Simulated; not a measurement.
# Interface traps by the conductance method, a continuum of levels: effects of single changes

MOS capacitor on an n-type substrate; psi is the band bending, negative in depletion; only majority carriers are counted. The traps exchange electrons with the conduction band; their admittance lies in parallel with Cd, and that pair in series with Cox and Rs. w = 2 pi f.

Parameters, values chosen for the exercise; band and dielectric values close to those of silicon:

| symbol | value | unit | meaning |
|---|---|---|---|
| T | 300 | K | temperature |
| eps_r | 11.7 |  | relative permittivity |
| Nd | 8.2e15 | cm^-3 | donor density |
| EOT | 7.7 | nm | equivalent oxide thickness |
| ps | -0.2 | V | band bending psi |
| sn | 2.1e-17 | cm^2 | capture cross-section for electrons |
| vth | 2.2e7 | cm/s | thermal velocity |
| Dit | 2.2e11 | cm^-2 eV^-1 | interface trap density |
| Rs | 0 | ohm cm^2 | series resistance times area |

Constants: q = 1.602176634e-19 C, kB = 1.380649e-23 J/K, Vt = kB T/q, eps0 = 8.8541878128e-14 F/cm where lengths are in cm. Results are converted to the units shown.

Each table varies one quantity; the others keep the values above.

## Admittance against frequency

Cox = 3.9 eps0/EOT, LD = sqrt(eps0 eps_r Vt/(q Nd)), u = psi/Vt, Cd = (eps0 eps_r/(sqrt(2) LD)) |exp(u) - 1|/sqrt(exp(u) - u - 1); ns = Nd exp(u); tau = 1/(sn vth ns), Cit = q Dit (Dit per eV). With x = w tau: Gp/w = Cit ln(1 + x^2)/(2 x), Cp = Cd + Cit arctan(x)/x. Z = Rs + 1/(i w Cox) + 1/(Gp + i w Cp); the bridge reads 1/Z = Gm + i w Cm. Ignoring Rs: Gp/w = w Cox^2 Gm/[Gm^2 + w^2 (Cox - Cm)^2].

Admittance against frequency:

| f (Hz) | x | Gp/w (nF/cm^2) | Cp (nF/cm^2) | Cm (nF/cm^2) | Gm/w (nF/cm^2) | extracted Gp/w (nF/cm^2) |
|---|---|---|---|---|---|---|
| 8.5 | 0.03228 | 0.5687 | 97.72 | 80.23 | 0.3834 | 0.5687 |
| 20 | 0.07596 | 1.335 | 97.66 | 80.20 | 0.9002 | 1.335 |
| 46 | 0.1747 | 3.033 | 97.38 | 80.02 | 2.047 | 3.033 |
| 110 | 0.4178 | 6.787 | 95.87 | 79.04 | 4.606 | 6.787 |
| 240 | 0.9116 | 11.69 | 91.06 | 75.87 | 8.076 | 11.69 |
| 570 | 2.165 | 14.15 | 81.01 | 68.89 | 10.14 | 14.15 |
| 1300 | 4.938 | 11.54 | 72.27 | 62.43 | 8.557 | 11.54 |
| 3000 | 11.39 | 7.539 | 67.07 | 58.43 | 5.703 | 7.539 |
| 7100 | 26.97 | 4.307 | 64.49 | 56.41 | 3.292 | 4.307 |
| 16000 | 60.77 | 2.382 | 63.38 | 55.54 | 1.829 | 2.382 |

Gp/w goes from 0.569 through a maximum of 14.1 (at f = 570 Hz among the rows listed) to 2.38 nF/cm^2; the exact peak is 14.2 nF/cm^2 at 521 Hz. Cp falls from 97.7 towards Cd = 62.5 nF/cm^2 as the traps cease to follow. Among the rows the measured Gm/w is largest at 570 Hz.

## The peak against band bending

The peak lies at x = 1.9803 with Gp/w = 0.40237 Cit. Dit and sn are taken as constant. The last column is the peak Gm/w reading at that frequency, Z = Rs + 1/(i w Cox) + 1/(Gp + i w Cp); the bridge reads 1/Z = Gm + i w Cm.

The peak against band bending:

| ps (V) | tau (s) | peak frequency (Hz) | Cd (nF/cm^2) | Gm/w there (nF/cm^2) |
|---|---|---|---|---|
| -0.052 | 1.9729e-6 | 1.5975e5 | 131.32 | 7.9342 |
| -0.09 | 8.5798e-6 | 36734 | 99.215 | 8.8572 |
| -0.129 | 3.8784e-5 | 8126.5 | 80.602 | 9.4678 |
| -0.168 | 1.7532e-4 | 1797.8 | 69.076 | 9.8782 |
| -0.207 | 7.9249e-4 | 397.70 | 61.269 | 10.171 |
| -0.246 | 0.0035823 | 87.981 | 55.593 | 10.393 |
| -0.284 | 0.015579 | 20.231 | 51.342 | 10.564 |
| -0.323 | 0.070422 | 4.4755 | 47.855 | 10.707 |
| -0.362 | 0.31833 | 0.99009 | 44.993 | 10.827 |

The peak frequency falls from 1.60e5 to 0.990 Hz, a decade for every 59.5 mV of band bending, since ns falls as exp(psi/Vt). A bridge working from 100 Hz to 1 MHz sees the peak in 5 of these 9 rows, a window of 0.238 eV. The height of Gp/w stays at 14.2 nF/cm^2, while the reading Gm/w rises from 7.93 to 10.8 nF/cm^2.

Numbers from a small program (`OMP_NUM_THREADS=1 python calculate.py 2030037 2030038 out.jsonl`; about 0.01 s on one thread of a shared Intel Xeon 2.30GHz).
